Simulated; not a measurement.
# From one set of inputs to another, one input at a time

Model: X-ray photoelectron analysis of a thin oxide on a semiconductor: attenuation lengths, thickness, angle series and band offsets. Computed by a small Python program. Command: `OMP_NUM_THREADS=1 python calculate.py 3112536 3112537 out.jsonl xps ladder`. One thread of a shared host (Intel(R) Xeon(R) Processor @ 2.30GHz), about 0.01 s of CPU time with the checks.

The same element is seen in the oxide and in the substrate, at nearly the same kinetic energy; films are flat and uniform, and the work function is ignored.

The inputs printed are set A. Set A is modelled on SiO2 on silicon; the values taken over come from a set modelled on SiO2 on 4H-SiC. Inputs not listed in the table keep their values of set A, so the rows need not describe a real material.

Inputs (values chosen for the exercise, modelled on SiO2 on silicon):

| quantity | value | unit |
|---|---|---|
| photon energy | 2000 | eV |
| binding energy of the core level | 99.4 | eV |
| oxide density | 2.17 | g/cm^3 |
| oxide formula mass | 60.08 | g/mol |
| valence electrons per oxide formula | 16 | - |
| oxide gap | 8.75 | eV |
| substrate density | 2.33 | g/cm^3 |
| substrate formula mass | 28.09 | g/mol |
| valence electrons per substrate formula | 4 | - |
| substrate gap | 1.12 | eV |
| oxide thickness d | 8.2 | nm |
| emission angle from the normal | 0 | degrees |
| attenuation length over inelastic mean free path | 0.92 | - |
| carbon overlayer | 0.93 | nm |
| counts in the two peaks together | 50000 | - |

Method:
- TPP-2M: lambda = E/(E_p^2 [b ln(c E) - C/E + D/E^2]) in angstrom, E_p = 28.8 sqrt(N_v rho/M), b = -0.10 + 0.944/sqrt(E_p^2 + E_g^2) + 0.069 rho^0.1, c = 0.191/sqrt(rho), U = N_v rho/M, C = 1.97 - 0.91 U, D = 53.4 - 20.8 U, with E = photon energy less binding energy in eV.
- Attenuation length L = factor x lambda.
- R_0 = (rho_o/M_o) L_o/((rho_s/M_s) L_s); peak ratio R = I_ox/I_sub = R_0 [exp(d/(L_o cos theta)) - 1]; hence d = L_o cos theta ln(1 + R/R_0). A carbon layer weakens both peaks alike, by exp(-d_C/(L_o cos theta)) if its L is taken equal to L_o. This R_0 leaves out intrinsic losses from the substrate peak, so calibrated values can be larger.
- With x = d/(L_o cos theta): d ln d/d ln R = (1 - exp(-x))/x = -d ln d/d ln R_0; counting error of R = 1/sqrt(N f (1 - f)), f the oxide share, which times the sensitivity gives that of d; an angle error adds tan(theta) d theta; d is proportional to L_o at fixed R_0. Assumed errors: 5 % in R_0, 1 degree, 5 % in L_o.

Each row keeps all changes above it:

| input moved | from | to | ratio R | R_0 | counting error of d (%) |
|---|---|---|---|---|---|
| set A | - | - | 2.7178 | 0.54463 | 0.46934 |
| oxide density (g/cm^3) | 2.17 | 2.16 | 2.7019 | 0.54271 | 0.46903 |
| oxide thickness d (nm) | 8.2 | 2 | 0.2967 | 0.54271 | 0.86282 |
| oxide gap (eV) | 8.75 | 8.81 | 0.2965 | 0.54414 | 0.86342 |
| attenuation length over inelastic mean free path | 0.92 | 0.86 | 0.3224 | 0.54414 | 0.83278 |
| counts in the two peaks together | 50000 | 100000 | 0.3224 | 0.54414 | 0.58887 |

Which inputs carry the difference?

Ratio R goes from 2.72 to 0.322, a factor 0.119 in all. The largest single move comes from oxide thickness d (a factor 0.110). R_0 goes from 0.545 to 0.544, a factor 0.99909 in all. The largest single move comes from oxide density (a factor 0.9965), and oxide gap works against it (a factor 1.0026). Counting error of d goes from 0.469 to 0.589, a factor 1.25 in all. The largest single move comes from oxide thickness d (a factor 1.84), and counts in the two peaks together works against it (a factor 0.707). The single moves hold for this order of the switches; the total does not depend on the order.

Extremes, crossings and ranges named in words are read from the listed rows.
